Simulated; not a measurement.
# Dopants and charged point defects at anneal temperature: Fermi-level effect, clustering and pairing, step by step

A worked calculation. Computed by a small Python program that keeps every step. Command: `OMP_NUM_THREADS=1 python calculate.py 3011837 3011838 out.jsonl pairing walk`. One thread of a shared host (Intel(R) Xeon(R) Processor @ 2.30GHz), about 0.01 s of CPU time with the checks. Intermediate numbers are printed to about 6 digits and carried at full precision; extremes and crossings named in words are read from the listed rows.

Boltzmann statistics and full ionisation of active dopants. Energies are counted from the valence band; the defect (a vacancy or self-interstitial) has five charge states, with all degeneracy factors one.

Inputs (values chosen for the exercise, with bands modelled on 4H-SiC): gap at 0 K E_g0 = 3.24 eV; Varshni alpha = 0.000343 eV/K; Varshni beta = 688 K; electron mass m_e = 0.384 m_0; valleys M_c = 3; hole mass m_h = 1.92 m_0; anneal temperature T = 1320 K; total dopant density N = 6.1e+18 cm^-3; formation enthalpy of the neutral defect H_f = 3.7 eV; formation entropy S_f = 3.7 k_B; site density N_s = 2.6e+22 cm^-3; intrinsic dopant diffusivity D_i = 4.5e-13 cm^2/s; anneal time t = 1 s; pair binding energy E_b = 0.48 eV; pair configurations Z = 4; storage temperature T_2 = 300 K; impurity diffusion prefactor D_0 = 0.00014 cm^2/s; impurity migration energy E_m = 0.76 eV; dielectric constant eps = 9.82; active dopant density in the stored part N_2 = 7e+16 cm^-3.

Dopant: donor. Second part: pairing with a mobile impurity.

defect levels as fractions of E_g(T): (2+/+), (+/0), (0/-), (-/2-): [0.13, 0.054, 0.54, 0.91]

Constants: m_0 = 9.1093837015e-31 kg; k_B = 1.380649e-23 J/K; h = 6.62607015e-34 J s; k_B = 8.617333262e-05 eV/K; e^2/(4 pi eps_0) = 14.39964548 eV angstrom.

## The host at the anneal temperature

E_g = E_g0 - alpha T^2/(T + beta). N_c = 2 M_c (2 pi m_e k_B T/h^2)^(3/2) and N_v = 2 (2 pi m_h k_B T/h^2)^(3/2), masses in units of m_0. n_i = sqrt(N_c N_v) exp(-E_g/2 k_B T); E_i = E_g/2 + (k_B T/2) ln(N_v/N_c).

E_g = 2.94237 eV

k_B T = 0.113749 eV

n_i = 7.70963e+14 cm^-3

E_i = 1.54601 eV

effective density of states N_b of the majority band = 1.65337e+20 cm^-3

## Active dopant

No clustering: A = N.

active density A = 6.10e+18 cm^-3

## Carrier density and Fermi level

n = A/2 + sqrt(A^2/4 + n_i^2) for an active density A. chi = n/n_i (for acceptors n_i/p); E_F = E_i + k_B T ln chi; field enhancement h = 1 + A/sqrt(A^2 + 4 n_i^2).

n = 6.10000e+18 cm^-3

chi = 7912.18

E_F = 2.56703 eV

field enhancement h = 2.00000

The doping is 7910 n_i: extrinsic conditions.

## Charged defects

C_0 = N_s exp(S_f/k_B) exp(-H_f/k_B T). Ratios to the neutral state at E_F = E_i: r_+ = exp((E(+/0) - E_i)/k_B T), r_2+ = r_+ exp((E(2+/+) - E_i)/k_B T), r_- = exp((E_i - E(0/-))/k_B T), r_2- = r_- exp((E_i - E(-/2-))/k_B T); at other E_F state q scales as chi^(-q). The enhancement is sum r_q chi^(-q)/sum r_q. The charge on the defects is left out of neutrality.

neutral defects C_0 = 7.85619e+09 cm^-3

Charge states:
```
state      ratio r  intrinsic (cm^-3)  doped (cm^-3)
2+     1.82691e-10        1.43526e+00    2.29265e-08
+      5.05786e-06        3.97355e+04    5.02207e+00
0      1.00000e+00        7.85619e+09    7.85619e+09
-      6.85972e-01        5.38913e+09    4.26398e+13
2-     3.28119e-05        2.57777e+05    1.61375e+13
```

all defects, doped = 5.87851e+13 cm^-3

enhancement over intrinsic = 4438.08

mean charge = -1.27438 e

Doping leaves the neutral state alone and multiplies the total by 4440; the most common state is - (in intrinsic material 0).

## Dopant diffusivity

If every charge state of the defect carries the dopant equally well, D = D_i x enhancement x h x (active share A/N, a rough stand-in that overstates the dA/dN which immobile clusters call for), D_i being an input held fixed when T or H_f is moved; diffusion length 2 sqrt(D t).

effective diffusivity D = 3.99427e-09 cm^2/s

D/D_i = 8876.17

diffusion length = 1264.01 nm

Caution: so large an enhancement assumes that highly charged defects carry the dopant as well as neutral ones; measured enhancements are far smaller.

## Against doping

chi = n/n_i; h = 1 + A/sqrt(A^2 + 4 n_i^2); the dopant diffusivity over its intrinsic value is D/D_i = enhancement x h x A/N, if every charge state carries the dopant equally well.

Trend at the anneal temperature:
```
N (cm^-3)  active A (cm^-3)          chi  defect enhancement  mean charge        D/D_i
2.30e+13           2.30e+13  1.01503e+00         1.00611e+00     -0.41050  1.02112e+00
1.20e+14           1.20e+14  1.08085e+00         1.03290e+00     -0.42579  1.11304e+00
6.20e+14           6.20e+14  1.47991e+00         1.19528e+00     -0.50382  1.64119e+00
3.20e+15           3.20e+15  4.37902e+00         2.37514e+00     -0.75044  4.51484e+00
1.70e+16           1.70e+16  2.20956e+01         9.59247e+00     -0.93916  1.91457e+01
8.70e+16           8.70e+16  1.12855e+02         4.67572e+01     -0.99262  9.35071e+01
4.50e+17           4.50e+17  5.83687e+02         2.44703e+02     -1.02467  4.89405e+02
2.40e+18           2.40e+18  3.11299e+03         1.45574e+03     -1.12914  2.91148e+03
1.20e+19           1.20e+19  1.55650e+04         1.10482e+04     -1.42670  2.20964e+04
```

Well below n_i = 7.71e14 cm^-3 chi and the enhancement are near 1. At any doping d ln(enhancement)/d ln chi equals minus the mean charge, which goes from -0.41 to -1.43 over the rows.

## Pairing in storage

An oppositely charged mobile impurity (density M) pairs with the dopant: pairs/free = Z (N_2/N_s) exp(E_b/k_B T_2) for M << N_2; capture radius R = e^2/(4 pi eps eps_0 k_B T_2); D_m = D_0 exp(-E_m/k_B T_2); association rate 4 pi R D_m N_2; dissociation rate = association rate/(pairs/free); tau = 1/(sum of both). Trapping slows long-range motion to D_m/(1 + pairs/free).

pairs/free = 1246.89

paired share = 0.999199

capture radius R = 56.7213 angstrom

D_m = 2.39161e-17 cm^2/s

pairing time constant = 83735.1 s

effective diffusivity of the impurity = 1.91651e-20 cm^2/s

## Pairing against temperature

The formulas are those given above.

Equilibrium and kinetics:
```
T (K)  paired share  time constant (s)  D_m (cm^2/s)  effective D (cm^2/s)
270        0.999898        1.97724e+06   9.12191e-19           9.29504e-23
300        0.999199        8.37351e+04   2.39161e-17           1.91651e-20
340        0.992925        2.96810e+03   7.59874e-16           5.37641e-18
380        0.961562        2.09418e+02   1.16566e-14           4.48052e-16
430        0.819810        1.35954e+01   1.73226e-13           3.12135e-14
480        0.541331        1.18318e+00   1.46717e-12           6.72944e-13
550        0.212280        5.12891e-02   1.52080e-11           1.19796e-11
650        0.053691        1.30069e-03   1.79252e-10           1.69628e-10
```

Half the impurity is paired at T = E_b/(k_B ln(N_s/(Z N_2))) = 487 K. The time constant at 300 K is 84000 s. Below 487 K pairs win, and the effective diffusivity has the activation energy E_m + E_b = 1.24 eV; above it the impurity is free and moves with E_m = 0.76 eV.

Checks made by the program: ratios against Boltzmann factors of formation energies at E_F (relative difference below 1e-10).
